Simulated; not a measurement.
# From centre value c_m, closed form back to prefactor of D_I C_I*

Model: interstitial-substitutional diffusion of a fast metal impurity in a wafer (kick-out and dissociative mechanisms). Computed by a small Python program. Command: `OMP_NUM_THREADS=1 python calculate.py 3022470 3022471 out.jsonl kickout inv`. One thread of a shared host (Intel(R) Xeon(R) Processor @ 2.30GHz), about 0.2 s of CPU time with the checks.

The metal moves as an interstitial A_i and dissolves on lattice sites either by kicking out a self-interstitial (A_i = A_s + I) or by filling a vacancy (A_i + V = A_s). With A_i at its solubility, local equilibrium and c = C_s/C_s*, self-interstitials and vacancies obey C_I/C_I* = 1/c and C_V/C_V* = c.

Inputs (values chosen for the exercise, loosely like those of gold in silicon): prefactor of D_i C_i* = 1.8e+21 1/(cm s); energy of D_i C_i* = 3.01 eV; energy of D_I C_I* = 4.95 eV; prefactor of D_V C_V* = 4.5e+22 1/(cm s); energy of D_V C_V* = 4.13 eV; prefactor of the solubility C_s* = 8.1e+22 1/cm^3; energy of C_s* = 1.76 eV; temperature T = 1150 C; wafer thickness d = 725 um; time t = 17000 s.

Constants: k_B = 8.617333262e-05 eV/K.

Method:
- Each transport product and the solubility is prefactor x exp(-energy/(k_B T)). D_A = D_i C_i*/C_s*, D_K = D_I C_I*/C_s*, D_F = D_V C_V*/C_s*.
- Temperatures in kelvin are T(C) + 273.15.
- Pure kick-out: the centre rises as c_m = (2/d) sqrt(pi D_K t) while c_m is small. Pure dissociative or sink-rich cases give erfc profiles with depth 2 sqrt(D_F t) or 2 sqrt(D_A t). The short time that the interstitial metal needs to fill the wafer is neglected.

Task: A run gave the result below. Find the prefactor of D_I C_I*, known to lie between 1.4e+26 and 3.1e+26 1/(cm s).

centre value c_m, closed form = 0.6259012

Result:

Each step takes the trial c = (a f_b - b f_a)/(f_b - f_a), f being the result less the target and a, b, c the logarithms of the listed values; c replaces end b, the old b replaces a if the sign of f changed, and otherwise f_a is halved.

Scan of the range:
```
prefactor of D_I C_I* (1/(cm s))  centre value c_m, closed form
1.40e+26                                               0.595614
1.60e+26                                               0.636738
1.82e+26                                               0.679105
2.08e+26                                               0.725993
2.38e+26                                               0.776586
2.72e+26                                               0.830205
3.10e+26                                               0.886302
```

False position (Illinois rule, in the logarithm of the input) inside the bracket:
```
step        end a        end b        trial  centre value c_m, closed form
1     1.40000e+26  1.60000e+26  1.54468e+26                       0.625633
2     1.60000e+26  1.54468e+26  1.54599e+26                       0.625899
3     1.60000e+26  1.54599e+26  1.54601e+26                       0.625903
4     1.54599e+26  1.54601e+26  1.54600e+26                       0.625901
```

Centre value c_m, closed form rises at every point of a 13-point scan of the range (every second point is shown), so one value fits; it is bracketed by 1.40e26 and 1.60e26. The scan shows a pure power law with exponent 0.5000, so scaling from any one row also gives the answer directly. Answer: prefactor of D_I C_I* = 1.546e26 1/(cm s).

Caution: c_m is no longer small, and the square-root law is derived for small c_m only.
